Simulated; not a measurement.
Transient enhanced diffusion after implantation: plus-n interstitials, dissolving clusters and loss to the surface. Inputs raised by 5 %, one at a time. Computed by a small Python program. Command: `OMP_NUM_THREADS=1 python calculate.py 3004264 3004265 out.jsonl ted sens`. One thread of a shared host (Intel(R) Xeon(R) Processor @ 2.30GHz), about 0.02 s of CPU time with the checks.

The implant leaves n Q interstitials in clusters at depth R_p. While clusters last they hold the free interstitials at a supersaturation S = C_I/C_I*; interstitials drain to the surface, and the part f_I of the dopant diffusion that uses interstitials speeds up in proportion to S.

Inputs (values chosen for the exercise, modelled on boron in silicon):
```
quantity                                        value      unit
dopant prefactor D0                             0.899    cm^2/s
dopant activation energy E                       3.51        eV
interstitial share f_I of the diffusion          0.95         -
prefactor of D_I C_I*                         9.8e+25  1/(cm s)
activation energy of D_I C_I*                    4.96        eV
prefactor S0 of the supersaturation           6.6e-05         -
energy E_S of the supersaturation                1.69        eV
implant dose Q                                1.4e+13    1/cm^2
interstitials kept per ion n                        2         -
depth of the damage R_p                            27        nm
surface recombination length L_s                  1.1        nm
starting width of the dopant profile sigma_0       12        nm
anneal (peak) temperature T                       825         C
ramp rate                                         100       C/s
```

Anneal: spike.

Constants: k_B = 8.617333262e-05 eV/K.

Method:
- D* = D0 exp(-E/(k_B T)); D_I C_I* = P0 exp(-E_I/(k_B T)); S = 1 + S0 exp(E_S/(k_B T)); flux to the surface J = D_I C_I* (S - 1)/(R_p + L_s); D/D* = f_I S + (1 - f_I)/S, taking vacancies as depleted to 1/S. 1 nm = 1e-7 cm.
- Temperatures in kelvin are T(C) + 273.15.
- The clusters last tau = n Q/J. If they dissolve fully at this T, the extra budget is (D/D* - 1) D* tau.
- Spike: T rises from 600 C to the peak at the ramp rate and falls back at a third of that rate, without hold. Trapezoid rule with 4000 equal temperature steps each way. Integrate dN/dt = -J while N > 0 from N = n Q, and d(Dt)/dt = D* (D/D*) while N > 0, D* afterwards; sigma^2 = sigma_0^2 + 2 (Dt).

Runs; columns: (1) input moved; (2) from; (3) to; (4) budget (Dt) with the transient (cm^2); (5) duration tau (s); (6) extra budget if complete (cm^2); (7) enhancement D/D*:
```
(1)                                        (2)        (3)        (4)    (5)        (6)   (7)
base run                                     -          -  5.176e-13  12.37  3.095e-12  3576
dopant prefactor D0 (cm^2/s)             0.899    0.94395  5.435e-13  12.37  3.250e-12  3576
prefactor of D_I C_I* (1/(cm s))       9.8e+25  1.029e+26  5.176e-13  11.78  2.948e-12  3576
prefactor S0 of the supersaturation    6.6e-05   6.93e-05  5.435e-13  11.78  3.095e-12  3754
implant dose Q (1/cm^2)                1.4e+13   1.47e+13  5.176e-13  12.98  3.250e-12  3576
depth of the damage R_p (nm)                27      28.35  5.176e-13  12.96  3.244e-12  3576
surface recombination length L_s (nm)      1.1      1.155  5.176e-13  12.39  3.101e-12  3576
ramp rate (C/s)                            100        105  4.930e-13  12.37  3.095e-12  3576
```

Exponents ln(y'/y) / ln(x'/x):
```
input                                budget (Dt) with the transient  duration tau  extra budget if complete  enhancement D/D*
dopant prefactor D0                                               1         0.000                     1.000                 0
prefactor of D_I C_I*                                             0        -1.000                    -1.000                 0
prefactor S0 of the supersaturation                               1        -1.000                     0.000                 1
implant dose Q                                                    0         1.000                     1.000                 0
depth of the damage R_p                                           0         0.962                     0.962                 0
surface recombination length L_s                                  0         0.040                     0.040                 0
ramp rate                                                        -1         0.000                     0.000                 0
```

Which inputs matter most for each result?

Among the inputs moved here: budget (Dt) with the transient answers most in size to dopant prefactor D0 (exponent +1.000), and about equally to prefactor S0 of the supersaturation (+1.000), ramp rate (-1.000); its exponent is below 0.0005 for prefactor of D_I C_I*, implant dose Q, depth of the damage R_p, surface recombination length L_s. Its exponent 0.000 in implant dose Q: the clusters outlast the anneal. Its exponent -1.000 in ramp rate: time at temperature scales as 1/rate. Duration tau answers most in size to prefactor of D_I C_I* (exponent -1.000), and about equally to prefactor S0 of the supersaturation (-1.000), implant dose Q (+1.000); its exponent is below 0.0005 for dopant prefactor D0, ramp rate. Its exponent -1.000 in prefactor S0 of the supersaturation: the flux follows S. Its exponent +1.000 in implant dose Q: the clusters drain at a fixed flux. Extra budget if complete answers most in size to dopant prefactor D0 (exponent +1.000), and about equally to prefactor of D_I C_I* (-1.000), implant dose Q (+1.000); its exponent is below 0.0005 for prefactor S0 of the supersaturation, ramp rate. Its exponent -1.000 in prefactor of D_I C_I*: faster interstitial transport shortens the transient. Its exponent 0.000 in prefactor S0 of the supersaturation: a higher S acts more strongly but for a shorter time. Enhancement D/D* answers most in size to prefactor S0 of the supersaturation (exponent +1.000); its exponent is below 0.0005 for dopant prefactor D0, prefactor of D_I C_I*, implant dose Q, depth of the damage R_p, surface recombination length L_s, ramp rate.

Caution (all rows): a constant S is a simplification: real clusters ripen, so S falls during the anneal; extrinsic diffusion, dopant clustering and the effect of the surface on the dopant profile are ignored.
